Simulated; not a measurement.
Changing the interface-state density D: Schottky barrier with interface states (Cowley-Sze model), image lowering and contact resistance. Computed by a small Python program. Command: `OMP_NUM_THREADS=1 python calculate.py 3011851 3011852 out.jsonl pinning sweep`. One thread of a shared host (Intel(R) Xeon(R) Processor @ 2.30GHz), about 0.02 s of CPU time with the checks.

An n-type semiconductor under a metal. The barrier lies between the Schottky-Mott limit phi_M - chi and the Bardeen limit E_g - E_n, E_n being the neutrality level of the interface states; the space-charge term of the full Cowley-Sze expression is left out.

Inputs (values chosen for the exercise, with gap, mass and screening modelled on GaN):
```
quantity,value,unit
gap E_g,3.38,eV
electron affinity chi,4.16,eV
metal work function phi_M,5.04,eV
neutrality level E_n above the valence band,2.49,eV
dipole layer thickness delta,0.16,nm
dipole layer constant eps_i,1,-
dielectric constant eps_s,9.64,-
electron mass m_e,0.205,m_0
valleys M_c,1,-
donor density N,2.3e+15,cm^-3
temperature T,300,K
reverse bias V_r,4,V
```

Pinning factor from: interface states.

Constants: e = 1.602176634e-19 C; eps_0 = 8.8541878128e-12 F/m; k_B = 8.617333262e-05 eV/K; m_0 = 9.1093837015e-31 kg; k_B = 1.380649e-23 J/K; h = 6.62607015e-34 J s; hbar = 1.054571817e-34 J s.

Method:
- S = 1/(1 + e^2 D delta/(eps_i eps_0)); for D per eV, e^2 D is the number e x D in SI units, with 1 cm^-2 = 1e4 m^-2.
- phi_B = S (phi_M - chi) + (1 - S)(E_g - E_n); the hole barrier is E_g - phi_B.
- N_c = 2 M_c (2 pi m_e k_B T/h^2)^(3/2); xi = E_c - E_F solves N = N_c F_1/2(-xi/k_B T) (bisection; full ionisation).
- F_1/2(eta) = (2/sqrt(pi)) int_0^infinity sqrt(x)/(1 + exp(x - eta)) dx, by the trapezoid rule in t = sqrt(x) with step 0.02 up to t = 12 (for eta < -12 by exp(eta) - exp(2 eta)/2^(3/2)).
- V_bi = phi_B - xi; W = sqrt(2 eps_s eps_0 (V_bi + V_r - k_B T/e)/(e N)); field at the metal E_m = e N W/(eps_s eps_0); image lowering sqrt(e E_m/(4 pi eps_s eps_0)).
- A* = 4 pi e m_e M_c k_B^2/h^3 (a simple valley count); J_s = A* T^2 exp(-phi/k_B T).
- J_0 uses phi_B; the reverse current uses phi_B less the image lowering, times 1 - exp(-V_r/k_B T).
- E_00 = (e hbar/2) sqrt(N/(m_e eps_s eps_0)), E_0 = E_00 coth(E_00/k_B T); scaling form of the contact resistivity rho_c = (k_B/(e A* T)) exp(phi_B/E_0), which is the thermionic result when E_00 << k_B T and keeps only the leading exponential of tunnelling when E_00 >> k_B T; image lowering is left out of it.

One run for each value:
```
interface-state density D (cm^-2 eV^-1),pinning factor S,barrier phi_B (eV),J_0 (A/cm^2),contact resistivity rho_c (ohm cm^2)
1.00e+11,0.9971,0.8800,3.647e-09,7.040e+06
3.00e+11,0.9914,0.8801,3.639e-09,7.056e+06
1.00e+12,0.9719,0.8803,3.612e-09,7.109e+06
3.00e+12,0.9201,0.8808,3.540e-09,7.253e+06
1.00e+13,0.7755,0.8822,3.348e-09,7.670e+06
3.00e+13,0.5352,0.8846,3.050e-09,8.417e+06
1.00e+14,0.2567,0.8874,2.739e-09,9.374e+06
3.00e+14,0.1032,0.8890,2.581e-09,9.947e+06
1.00e+15,0.0334,0.8897,2.512e-09,1.022e+07
```

What does the table show?

Over the rows, pinning factor S falls from 0.997 to 0.0334 (exponent d ln y / d ln x -0.0052 between the first rows and -0.94 between the last); barrier phi_B (eV) rises from 0.8800 to 0.8897; J_0 (A/cm^2) falls from 3.65e-9 to 2.51e-9 (exponent d ln y / d ln x -0.0020 between the first rows and -0.022 between the last).
